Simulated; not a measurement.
Interface traps by the conductance method, a continuum of levels: two steps of the calculation.

MOS capacitor on an n-type substrate; psi is the band bending, negative in depletion; only majority carriers are counted. The traps exchange electrons with the conduction band; their admittance lies in parallel with Cd, and that pair in series with Cox and Rs. w = 2 pi f.

Parameters, values chosen for the exercise:
- Rs = 0 ohm cm^2 (series resistance times area)
- f = 7000 Hz (signal frequency)

Question 1. What the bridge reads. Z = Rs + 1/(i w Cox) + 1/(Gp + i w Cp); the bridge reads 1/Z = Gm + i w Cm.

Cox = 230.20888 nF/cm^2
Gp/w = 22.205548 nF/cm^2
Cp = 106.10274 nF/cm^2

Wanted: Cm; Gm/w.

Answer 1.

Cm = 73.312 nF/cm^2
Gm/w = 10.359 nF/cm^2

Question 2. Extraction from the readings. Ignoring Rs: Gp/w = w Cox^2 Gm/[Gm^2 + w^2 (Cox - Cm)^2].

Cox = 230.20888 nF/cm^2
Cm = 73.312447 nF/cm^2
Gm/w = 10.359354 nF/cm^2

Find: extracted Gp/w.

Answer 2.

extracted Gp/w = 22.21 nF/cm^2

A small program, `OMP_NUM_THREADS=1 python calculate.py 2030029 2030030 out.jsonl`; Intel Xeon 2.30GHz, shared host, one thread, about 0.01 s.
